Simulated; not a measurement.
From one set of inputs to another, one input at a time: gas equilibrium in the Si-H-Cl system over solid silicon: deposition, etching and selectivity. Computed by a small Python program. Command: `OMP_NUM_THREADS=1 python calculate.py 3013395 3013396 out.jsonl sicl ladder`. One thread of a shared host (Intel(R) Xeon(R) Processor @ 2.30GHz), about 0.7 s of CPU time with the checks.

Ideal gas over pure silicon; species H2, HCl, SiCl4, SiHCl3, SiH2Cl2, SiCl2; Cl2 and SiH4 are negligible. Pressures in bar.

The inputs printed are set A. Inputs not listed in the table keep their values of set A, so the rows need not describe a real material.

Inputs (values chosen for the exercise, modelled on the Si-H-Cl system):
```
quantity                        value  unit
temperature T                    1420     K
pressure p                       0.03   bar
source per H2 in the feed y_s    0.11     -
HCl per H2 in the feed y_h     0.0015     -
start: log10 p(HCl)/bar          -1.5     -
largest number of steps            60     -
```

Silicon source: SiCl4.

dH of formation from Si, H2, Cl2 (kJ/mol): HCl -94.16, SiCl4 -659.6, SiHCl3 -495.5, SiH2Cl2 -326.4, SiCl2 -171.3

dS of formation (J/(mol K)): HCl 6.01, SiCl4 -130, SiHCl3 -103, SiH2Cl2 -91.6, SiCl2 35

Constants: R = 8.314462618 J/(mol K).

Method:
- Per H2: Cl = 4 y_s + y_h, H = 2 + y_h, Si = y_s. Cl/H is conserved; Si/Cl is not.
- K_i = exp[-(dH_i - T dS_i)/(R T)]. Eliminating Cl2 with HCl, a species SiH_a Cl_c has p = K_i K_HCl^(-c) p(HCl)^c p(H2)^((a - c)/2) =: Q_i p(HCl)^c p(H2)^((a - c)/2).
- Two unknowns: for a trial p(HCl), p(H2) follows from the sum of pressures = p; the residual is r = log10[(sum c p)/(2 p(H2) + sum a p)] - log10(Cl/H), the sums running over all species with c chlorine and a hydrogen atoms, HCl included.
- Newton steps in log10 p(HCl) with a backward difference of 1e-6; where no p(H2) fits (a dash) the trial is lowered by 0.5 and later steps stay below it, by halving; the larger root for p(H2) is taken; stop at |r| < 1e-10.
- (Si/Cl) in equilibrium = sum of silicon species/(sum c p). Yield = 1 - (Si/Cl)eq/(Si/Cl)feed: positive for deposition, negative for etching. The feed is at the boundary when y_s/(Cl per H2) equals the equilibrium ratio.

Each row keeps all changes above it:
```
input moved                      from      to  Si/Cl in equilibrium  share of chlorine as HCl  equilibrium yield
set A                               -       -                0.2904                    0.3838            -0.1657
pressure p (bar)                 0.03     0.1                0.2813                    0.3518            -0.1289
source per H2 in the feed y_s    0.11  0.0091                0.0970                    0.8026             0.5960
HCl per H2 in the feed y_h     0.0015   0.019                0.1237                    0.7462             0.2470
temperature T (K)                1420    1190                0.1527                    0.5603             0.0707
```

Where does the difference come from?

Si/Cl in equilibrium goes from 0.290 to 0.153, a factor 0.526 in all. The largest single move comes from source per H2 in the feed y_s (a factor 0.345), and HCl per H2 in the feed y_h works against it (a factor 1.28). Share of chlorine as HCl goes from 0.384 to 0.560, a factor 1.46 in all. The largest single move comes from source per H2 in the feed y_s (a factor 2.28), and temperature T works against it (a factor 0.751). Equilibrium yield goes from -0.166 to 0.0707, +0.236 in all. The largest single move comes from source per H2 in the feed y_s (+0.725), and HCl per H2 in the feed y_h works against it (-0.349). The single moves hold for this order of the switches; the total does not depend on the order.

Extremes, crossings and ranges named in words are read from the listed rows.
